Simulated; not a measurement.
AlGaN/GaN HEMT, charge control with polarisation charge: two steps of the calculation.

A two-dimensional electron gas of density ns under a barrier. EF and the subbands are counted from the conduction-band edge of the channel at the interface. Two subbands of a triangular well with an infinite wall, parabolic band, no carriers in the barrier.

Values chosen for this exercise; material values close to those of AlGaN on GaN:
- T = 200 K (temperature)
- x = 0.29 (aluminium fraction of the barrier)
- d = 12 nm (barrier thickness)
- me = 0.2 m0 (electron mass in the channel)
- ec = 9.76 (relative permittivity of the channel)
- aG = 3.189 angstrom (lattice constant a of GaN)
- aA = 3.112 angstrom (lattice constant a of AlN)
- PG = -0.035 C/m^2 (spontaneous polarisation of GaN)
- PA = -0.092 C/m^2 (spontaneous polarisation of AlN)
- kG = -0.69 C/m^2 (e31 - e33 C13/C33 of GaN)
- kA = -0.86 C/m^2 (e31 - e33 C13/C33 of AlN)
- rel = 0 (degree of strain relaxation)
- b0 = 0.828 eV (barrier height at x = 0)
- b1 = 1.34 eV (rise of the barrier height with x)
- c1 = 1.69 eV (conduction-band offset per unit x)
- g1 = 0.51 (fall of the permittivity with x)
- eta = 0.5 (share of ns that counts in the confining field)
- Nb = 1.5e10 cm^-2 (depletion charge of the buffer)
- Vg = -0.73 V (gate voltage)

Constants: q = 1.602176634e-19 C, kB = 1.380649e-23 J/K, hbar = 1.054571817e-34 J s, m0 = 9.1093837015e-31 kg, Vt = kB T/q, eps0 = 8.8541878128e-14 F/cm where lengths are in cm, hbar^2/(2 m0) = 0.0380998212 eV nm^2. Results are converted to the units shown.

Problem 1. Barrier and off voltage. Linear interpolation in x: a = aG + x (aA - aG); piezoelectric polarisation Ppz = 2 (1 - rel)((aG - a)/a)(kG + x (kA - kG)); interface charge sigma = -(x (PA - PG) + Ppz)/q (metal face, unstrained GaN); eb = ec - g1 x; phiB = b0 + b1 x; dEc = c1 x; Voff = phiB - dEc - q sigma d/(eps0 eb).

Wanted: Ppz; sigma; eb; Voff.

Solution 1.

Ppz = -0.010426 C/m^2
sigma = 1.6825e13 cm^-2
eb = 9.6121
Voff = -3.0743 V

Problem 2. New ns. F = q (eta ns + Nb)/(eps0 ec) in eV/nm; E_k = a_k (C F^2/me)^(1/3), a_0 = 2.338107, a_1 = 4.087949, C = hbar^2/(2 m0); D = me m0 q/(pi hbar^2); ns = D Vt [ln(1 + exp((EF - E_0)/Vt)) + ln(1 + exp((EF - E_1)/Vt))], which gives EF = E_0 + Vt ln{2 s/[(1 + u) + sqrt((1 + u)^2 + 4 u s)]} with s = exp(ns/(D Vt)) - 1, u = exp((E_0 - E_1)/Vt). Newton: g = ns + Nb - eps0 eb (Vg - Voff - EF)/(q d), ns(new) = ns - g/(1 + (eps0 eb/(q d)) dEF/dns), the derivative by central differences over +/- 0.01 % of ns.

ns after iteration 1 = 8.7637757e12 cm^-2
eb = 9.6121000
Voff = -3.0743173 V

Find: E_0; E_1; EF; dEF/dns; ns after iteration 2.

Solution 2.

E_0 = 0.25293 eV
E_1 = 0.44222 eV
EF = 0.35766 eV
dEF/dns = 0.031189 eV per 1e12 cm^-2
ns after iteration 2 = 8.7774e12 cm^-2

Computed by a small program: `OMP_NUM_THREADS=1 python calculate.py 2180168 2180169 out.jsonl`, one thread of a shared Intel Xeon 2.30GHz, about 0.01 s for the whole run.
